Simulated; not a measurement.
Worked calculation: competing polymorphs of an oxide film: bulk, surface, grain-boundary, dopant and field terms. Computed by a small Python program that keeps every step. Command: `OMP_NUM_THREADS=1 python calculate.py 3002965 3002966 out.jsonl polymorph walk`. One thread of a shared host (Intel(R) Xeon(R) Processor @ 2.30GHz), about 0.01 s of CPU time with the checks. Intermediate numbers are printed to about 6 digits and carried at full precision; extremes and crossings named in words are read from the listed rows.

Phases: monoclinic m (reference), polar orthorhombic o, tetragonal t. Free energies per formula unit (f.u.); 1 J/m^2 x angstrom^3/nm = 6.241509 meV.

Inputs (values chosen for the exercise, of the order of those of hafnia and zirconia):
```
quantity                                   value               unit
energy of the polar phase o over m            49           meV/f.u.
energy of the tetragonal phase t over m     96.3           meV/f.u.
entropy of o over m                         0.01       meV/(f.u. K)
entropy of t over m                        0.063       meV/(f.u. K)
surface energy of m                         2.76              J/m^2
surface energy of o                         2.17              J/m^2
surface energy of t                         1.97              J/m^2
grain-boundary energy over surface energy    0.4                  -
volume per formula unit Omega               34.4         angstrom^3
film thickness h                             5.1                 nm
grain radius R                                20                 nm
temperature T                                900                  K
dopant content x                               1                  %
shift of o per % of dopant                  -7.4           meV/f.u.
shift of t per % of dopant                   -20           meV/f.u.
polarisation of o                             40  microcoulomb/cm^2
field E                                      1.8              MV/cm
width sigma of ln R                         0.42                  -
interlayer thickness (SiO2)                 0.64                 nm
```

Geometry: columnar grains in a film.

permittivities of m, o, t: 22  25  33

## Bulk terms

Bulk term b = H - T S + (shift) x, zero for m. The undoped bulk turns from m to t at T = H_t/S_t.

b (meV/f.u.): m 0.0, o 32.6, t 19.6

bulk m-t temperature = 1528.57 K

## Free energies of the grain

Area per volume: A = 2/h + f_b/R (two free faces; the side wall 2/R is shared by two grains and carries f_b gamma); G = b + gamma Omega A.

area per volume A = 0.412157 1/nm

G less G(m) (meV/f.u.): m 0.0000, o -19.6111, t -50.3097

G(o) - G(m) = -19.6111 meV/f.u.

G(t) - G(o) = -30.6987 meV/f.u.

The lowest phase is t, by 30.7 meV/f.u. over o, whereas the bulk terms alone favour m. Caution: this is an equilibrium ranking; real films often keep the phase that nucleates first on cooling from t.

## Crossing points

With G = b + gamma Omega A (b the bulk free energy per formula unit, A the area per volume), two phases i, j cross at A_ij = (b_j - b_i)/(Omega (gamma_i - gamma_j)); o has a window only if A_mo < A_ot.

A_mo = 0.257346 1/nm

A_ot = -0.302737 1/nm

A_mt = 0.115553 1/nm

o has no window: the sequence goes from m to t at A = 0.116 1/nm.

## Phase shares in a spread of grain sizes

Grain radii are log-normal by volume with median R and width sigma; the share with A above A* is that with radius below R*, R* = f_b/(A* - 2/h) (all grains if A* <= 2/h), share = (1/2) erfc[-ln(R*/R)/(sqrt 2 sigma)]. Effective permittivity of a layer of thickness h built of such grains, taken in parallel: sum of share x eps; EOT = interlayer + 3.9 h/eps.

volume shares: m 0, o 0, t 1

share of o = 0

effective permittivity = 33

equivalent oxide thickness = 1.24273 nm

One phase holds nearly all the volume.

## A field

The polar phase gains -P E Omega (1 microcoulomb/cm^2 x MV/cm x angstrom^3 = 0.006241509 meV); the dielectric term -(1/2) eps_0 (eps - 1) E^2 Omega is left out. Where t lies below o, o is reached at E_up = [G(o) - G(t)]/(P Omega), else 0.

gain P E Omega = 15.4590 meV/f.u.

G(t) - G(o) in the field = -15.2397 meV/f.u.

crossing field E_up = 3.57447 MV/cm

The field is too weak to reach o.

## Thickness series

Bulk term b = H - T S + (shift) x, zero for m. The median radius is held at R.

Against thickness:
```
h (nm)  A at R (1/nm)   share m  share o  share t      eps  EOT (nm)
3            0.686667  0.000000        0  1.00000  33.0000   0.99455
4            0.520000  0.000000        0  1.00000  33.0000   1.11273
6            0.353333  0.000000        0  1.00000  33.0000   1.34909
8            0.270000  0.000000        0  1.00000  33.0000   1.58545
11           0.201818  0.000000        0  1.00000  33.0000   1.94000
15           0.153333  0.000000        0  1.00000  33.0000   2.41273
22           0.110909  0.690451        0  0.30955  25.4050   4.01728
35           0.077143  0.994642        0  0.00536  22.0589   6.82797
```

From 3 to 35 nm the share of t goes from 1.00 to 0.01 and that of m from 0.00 to 0.99; o stays under 2 %. A at the median radius runs from 0.687 down to 0.077 1/nm, against the crossings A_mo = 0.257, A_ot = -0.303 and A_mt = 0.116; the majority phase is t in the thinnest film and m in the thickest.

## Dopant series

The formulas are those given above.

Against dopant content:
```
x (%)  A_mo (1/nm)  A_ot (1/nm)  share m  share o  share t
0.0       0.315762     -0.00931        0        0        1
1.0       0.257346     -0.30274        0        0        1
2.0       0.198930     -0.59616        0        0        1
3.0       0.140514     -0.88958        0        0        1
4.0       0.082098     -1.18300        0        0        1
5.0       0.023682     -1.47642        0        0        1
6.5      -0.063942     -1.91656        0        0        1
8.0      -0.151566     -2.35669        0        0        1
10.0     -0.268398     -2.94353        0        0        1
```

The dopant lowers t by 20 and o by 7.4 meV per %, so A_ot falls faster than A_mo. The share of o stays under 2 % at every content listed. t holds the majority from x = 0 % on.

Checks made by the program: equal free energies at A_mt (relative difference below 1e-10).
